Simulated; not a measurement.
Comparisons within one model: virtual-crystal alloy A(1-x)B(x) in sp3s* tight binding. A value that a table varies takes the place of the one given here.

sp3s* tight binding, nearest neighbours only: anion (a) at 0, cation (c) at a/4 (1,1,1), orbitals s, px, py, pz, s* on each; k in units of 2 pi/a. With phases e_j = exp(i (pi/2) k.n_j) for n = (1,1,1), (1,-1,-1), (-1,1,-1), (-1,-1,1): g0 = (e1+e2+e3+e4)/4, g1 = (e1+e2-e3-e4)/4, g2 = (e1-e2+e3-e4)/4, g3 = (e1-e2-e3+e4)/4. The diagonal holds the levels Esa, Epa, Exa (s*) and Esc, Epc, Exc. Anion-cation block: <sa|sc> = Vss g0; <sa|xc> = Vsapc g1; <xa|sc> = -Vscpa g1; <xa|xc> = Vxx g0; <xa|yc> = <ya|xc> = Vxy g3, <xa|zc> = <za|xc> = Vxy g2, <ya|zc> = <za|yc> = Vxy g1; <s*a|xc> = Vxapc g1; <xa|s*c> = -Vpaxc g1; y and z take g2 and g3 in place of g1; s-s* and s*-s* vanish.

Virtual crystal: a(x) = (1 - x) aA + x aB (Vegard); the six levels are averaged linearly; the seven couplings follow Harrison's rule, V(x) a(x)^2 = (1 - x) V_A aA^2 + x V_B aB^2. No spin-orbit coupling and no disorder. Gaps are measured from the top of the valence band at Gamma; the Delta value is the minimum on (kx,0,0) for kx from 0.5 to 1.

Parameters, chosen for this exercise (A near a published set for AlAs, B for GaAs; such sets place X and L only to about 0.5 eV; the results hold for these values, not for the real material):
- aA = 5.664 angstrom (lattice constant of A)
- aB = 5.654 angstrom (of B)
- pA = (-7.522, 0.98, -1.16, 3.576, 7.497, 6.705, -6.659, 1.883, 4.301, 5.114, 5.497, 4.538, 5.007) eV (order Esa, Epa, Esc, Epc, Exa, Exc, Vss, Vxx, Vxy, Vsapc, Vscpa, Vxapc, Vpaxc)
- pB = (-8.365, 1.044, -2.661, 3.669, 8.597, 6.739, -6.456, 1.949, 5.094, 4.491, 5.805, 4.845, 4.818) eV (the same for B)
- x = 0.79 (fraction of B)

## Gaps across the alloy

Bowing b from E(x) = (1 - x) E(0) + x E(1) - b x (1 - x), taken at x = 0.5.

Gaps (eV):
```
x      a (angstrom)   Gamma   Delta       L
0.000        5.6640  3.0478  2.2644  2.6831
0.125        5.6627  2.8588  2.2430  2.5633
0.250        5.6615  2.6699  2.2195  2.4411
0.375        5.6602  2.4810  2.1935  2.3172
0.500        5.6590  2.2923  2.1642  2.1921
0.625        5.6578  2.1036  2.1307  2.0659
0.750        5.6565  1.9150  2.0960  1.9391
0.875        5.6552  1.7265  2.0611  1.8116
1.000        5.6540  1.5381  2.0260  1.6836
```

bowing (eV): Gamma 0.003, Delta -0.076, L -0.035

The lowest valley changes from the Delta line to L near x = 0.54 and from L to Gamma near x = 0.70 (linear estimate between rows). The bowing is +0.003 (Gamma), -0.076 (Delta) and -0.035 eV (L); a positive value means that the gap sags below the straight line. The virtual crystal leaves out the part of the bowing that comes from disorder and bond relaxation, and this model places the Delta and L valleys only roughly, so crossings, or their absence, can differ from those of the real alloy.

## Two ways to average the couplings

The gaps with the 1/a^2 rule and with a plain linear average of all thirteen parameters.

Gaps (eV):
```
x      Gamma   Delta       L  Gamma, linear  Delta, linear  L, linear
0.10  2.8966  2.2474  2.5875         2.8965         2.2473     2.5874
0.25  2.6699  2.2195  2.4411         2.6698         2.2193     2.4409
0.50  2.2923  2.1642  2.1921         2.2921         2.1638     2.1918
0.75  1.9150  2.0960  1.9391         1.9149         2.0956     1.9388
0.90  1.6888  2.0540  1.7860         1.6888         2.0539     1.7859
```

At x = 0.5 the two rules differ by +0.1 (Gamma), +0.4 (Delta) and +0.3 meV (L), with lattice constants 0.18 % apart: the rule hardly matters for a nearly matched pair.

## Composition and lattice constants

Gaps of the alloy. Each row changes one parameter from the base and keeps the others.

Results:
```
case                 gap Gamma (eV)  gap Delta (eV)  gap L (eV)  kx of the Delta minimum
base                         1.8547          2.0848      1.8983                    1.000
x = 0.74                     1.9301          2.0988      1.9492                    1.000
aA = 5.777 angstrom          1.8561          2.0883      1.9009                    1.000
aB = 5.541 angstrom          1.8562          2.0884      1.9010                    1.000
```

The largest shifts from the base row, up to three for each result and ties (the steps differ in size, so this ranks the rows, not the parameters). gap Gamma (eV): x +0.0754, aB +0.0015, aA +0.0014. gap Delta (eV): x +0.0139, aB +0.0035, aA +0.0035. gap L (eV): x +0.0509, aB +0.0026, aA +0.0026. kx of the Delta minimum: unchanged at the printed digits by x, aA and aB. The lattice constants enter only through the weights of the couplings.

Run: a small program, `OMP_NUM_THREADS=1 python calculate.py 1481637 1481638 out.jsonl`; Intel(R) Xeon(R) Processor @ 2.30GHz, one thread, shared host; about 0.05 s of CPU time with all checks.
